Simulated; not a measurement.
Heavy doping: band filling, gap narrowing, band tails and the effective intrinsic density: one step, computed by a small program.

An n-type crystal above its Mott density, with all dopants ionised: n = N_D - N_A, ionised centres N_I = N_D + N_A. Valleys are taken as spherical with mass m_e.

Task: Scales. n = N_D (1 - ratio); Ry* = Ry m_e/eps^2, a* = a_0 eps/m_e; r_s = (3/(4 pi n))^(1/3)/a*; k_F = (3 pi^2 n/M_c)^(1/3); Mott density (0.26/a*)^3.

Inputs (values chosen for the exercise, modelled on ZnO):
```
quantity,value,unit
electron mass m_e,0.266,m_0
valleys M_c,1,-
dielectric constant eps,8.24,-
donor density N_D,7.2e+19,cm^-3
compensation ratio N_A/N_D,0,-
```

Conduction band: parabolic.

Constants: a_0 = 0.529177210903 angstrom; Ry = 13.605693123 eV.

Give: n; Ry*; a*; r_s; k_F; Mott density.

Result:

n = 7.20e+19 cm^-3

Ry* = 53.30 meV

a* = 16.39 angstrom

r_s = 0.9097

k_F = 0.1287 1/angstrom

Mott density = 3.990e+18 cm^-3

Time and hardware: the run behind this took 0.05 s (wall time) on one thread of Intel Xeon at 2.3 GHz. The host was shared with other jobs, which can slow a run.
